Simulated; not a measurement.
Changing the HCl per H2 in the feed y_h: gas equilibrium in the Si-H-Cl system over solid silicon: deposition, etching and selectivity. Computed by a small Python program. Command: `OMP_NUM_THREADS=1 python calculate.py 3014329 3014330 out.jsonl sicl sweep`. One thread of a shared host (Intel(R) Xeon(R) Processor @ 2.30GHz), about 0.4 s of CPU time with the checks.

Ideal gas over pure silicon; species H2, HCl, SiCl4, SiHCl3, SiH2Cl2, SiCl2; Cl2 and SiH4 are negligible. Pressures in bar.

Inputs (values chosen for the exercise, modelled on the Si-H-Cl system):
```
quantity                       value  unit
temperature T                   1210     K
pressure p                         1   bar
source per H2 in the feed y_s  0.001     -
start: log10 p(HCl)/bar           -3     -
largest number of steps           60     -
```

Silicon source: SiCl4.

dH of formation from Si, H2, Cl2 (kJ/mol): HCl -94.55, SiCl4 -657.5, SiHCl3 -495.7, SiH2Cl2 -326, SiCl2 -171.6

dS of formation (J/(mol K)): HCl 5.84, SiCl4 -124, SiHCl3 -105, SiH2Cl2 -90.8, SiCl2 35.1

Constants: R = 8.314462618 J/(mol K).

Method:
- Per H2: Cl = 4 y_s + y_h, H = 2 + y_h, Si = y_s. Cl/H is conserved; Si/Cl is not.
- K_i = exp[-(dH_i - T dS_i)/(R T)]. Eliminating Cl2 with HCl, a species SiH_a Cl_c has p = K_i K_HCl^(-c) p(HCl)^c p(H2)^((a - c)/2) =: Q_i p(HCl)^c p(H2)^((a - c)/2).
- Two unknowns: for a trial p(HCl), p(H2) follows from the sum of pressures = p; the residual is r = log10[(sum c p)/(2 p(H2) + sum a p)] - log10(Cl/H), the sums running over all species with c chlorine and a hydrogen atoms, HCl included.
- Newton steps in log10 p(HCl) with a backward difference of 1e-6; where no p(H2) fits (a dash) the trial is lowered by 0.5 and later steps stay below it, by halving; the larger root for p(H2) is taken; stop at |r| < 1e-10.
- (Si/Cl) in equilibrium = sum of silicon species/(sum c p). Yield = 1 - (Si/Cl)eq/(Si/Cl)feed: positive for deposition, negative for etching. The feed is at the boundary when y_s/(Cl per H2) equals the equilibrium ratio.

One run for each value:
```
HCl per H2 in the feed y_h  equilibrium yield  Si/Cl in equilibrium  Si/Cl in the feed  share of chlorine as HCl
0.00020                                 0.863                0.0326             0.2381                    0.9244
0.00039                                 0.850                0.0342             0.2278                    0.9202
0.00075                                 0.823                0.0373             0.2105                    0.9123
0.00150                                 0.760                0.0436             0.1818                    0.8956
0.00280                                 0.630                0.0544             0.1471                    0.8661
0.00550                                 0.285                0.0752             0.1053                    0.8063
0.01100                                -0.645                0.1097             0.0667                    0.7005
0.02100                                -2.754                0.1502             0.0400                    0.5654
0.04000                                -7.333                0.1894             0.0227                    0.4229
```

Describe and explain the trends.

Over the rows, equilibrium yield falls from 0.863 to -7.33; Si/Cl in equilibrium rises from 0.0326 to 0.189 (exponent d ln y / d ln x 0.072 between the first rows and 0.36 between the last); Si/Cl in the feed falls from 0.238 to 0.0227 (exponent d ln y / d ln x -0.066 between the first rows and -0.88 between the last). Added HCl lowers Si/Cl of the feed, which meets that of the equilibrium between y_h = 0.0055 and 0.011, the boundary between growth and etching.
